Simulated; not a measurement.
Inside a calculation. Model: hydrogen passivation and dissociation of interface defects with a spread of activation energies. Computed by a small Python program that keeps every step. Command: `OMP_NUM_THREADS=1 python calculate.py 3028859 3028860 out.jsonl passivation walk`. One thread of a shared host (Intel(R) Xeon(R) Processor @ 2.30GHz), about 0.01 s of CPU time with the checks. Intermediate numbers are printed to about 7 digits and carried at full precision; extremes and crossings named in words are read from the listed rows.

All defects start passivated and lose hydrogen by HP -> P + H; no hydrogen is supplied. Activation energies are normally distributed.

Inputs (values chosen for the exercise, close to those used for dangling bonds at Si/SiO2):
```
quantity,value,unit
defect density N_0,1.7e+12,cm^-2
mean dissociation energy E_d,2.65,eV
spread s_d,0.11,eV
prefactor k_d0,6.3e+12,1/s
anneal temperature T,790,K
anneal time t,45,s
```

Ambient: vacuum.

Constants: k_B = 8.617333262e-05 eV/K.

## Sites at the mean energies

b = k_d0 exp(-E_d/k_B T); the active share of one kind of site is 1 - exp(-b t).

dissociation rate b = 7.829887e-05 1/s

active share, single energy = 0.003517249

## A five-point average

Gauss-Hermite nodes for a unit normal variable, z = 0, +/-1.355626, +/-2.856970 with weights 0.533333, 0.222076, 0.011257; the energy is E_d + s_d z.

Nodes:
```
z,weight,energy (eV),rate (1/s),active share
-2.856970,0.011257,2.335733,7.917886e-03,2.997409e-01
-1.355626,0.222076,2.500881,6.999293e-04,3.100596e-02
0.000000,0.533333,2.650000,7.829887e-05,3.517249e-03
1.355626,0.222076,2.799119,8.759046e-06,3.940794e-04
2.856970,0.011257,2.964267,7.742866e-07,3.484229e-05
```

active share, five points = 0.01222364

Caution: the spread exceeds 1.3 k_B T, so the integrand is step-like and five points are a rough average.

## Average over the spread

Full average: z from -5 to 5 in steps of 0.125 with normalised weights exp(-z^2/2), energy = mean + spread x z.

active share = 0.01216492

active defects = 2.068036e+10 cm^-2

The spread changes the active share from 0.00352 to 0.0122: the weakly bound tail dissociates first.

## Isochronal anneals

The formulas are those given above.

Same time, other temperatures:
```
T (K),b (1/s),"active share, single energy","active share, spread"
700,5.250254e-07,2.362586e-05,1.243222e-04
750,9.820290e-06,4.418154e-04,1.852291e-03
800,1.273724e-04,5.715363e-03,1.867561e-02
850,1.222055e-03,5.350775e-02,1.180497e-01
900,9.119975e-03,3.366144e-01,4.141388e-01
950,5.508228e-02,9.161481e-01,7.888772e-01
1000,2.779255e-01,9.999963e-01,9.682438e-01
1050,1.201989e+00,1.000000e+00,9.983047e-01
1100,4.550475e+00,1.000000e+00,9.999707e-01
```

Hydrogen is lost over a window: solving the same formulas, the share goes from 10 to 90 % within 128 K with the spread and 82 K without, since weakly bound sites go early and strongly bound ones late; half is lost near 911 K, where k_B T ln(k_d0 t) is about E_d.

## Isothermal kinetics

Times are decades about 1/b of the mean site. The last column is the part of the change still to come; rows stop once it is below 1e-5.

Against time:
```
t (s),"active share, single energy","active share, spread",unreacted part
1.00e+01,7.826822e-04,2.837773e-03,9.971622e-01
1.00e+02,7.799313e-03,2.549384e-02,9.745062e-01
1.00e+03,7.531198e-02,1.638953e-01,8.361047e-01
1.00e+04,5.429620e-01,5.504099e-01,4.495901e-01
1.00e+05,9.996023e-01,9.066300e-01,9.336995e-02
1.00e+06,1.000000e+00,9.949067e-01,5.093290e-03
1.00e+07,1.000000e+00,9.999422e-01,5.781580e-05
```

A single energy finishes within about two decades of time. With the spread the unreacted part is 0.97 at 100 s and still 0.093 at 100000 s, where one energy leaves 4.0e-4: a width of s/k_B T = 1.62 in ln(rate) stretches the decay markedly.

Checks made by the program: the average on a grid twice as fine (relative difference 3e-06).
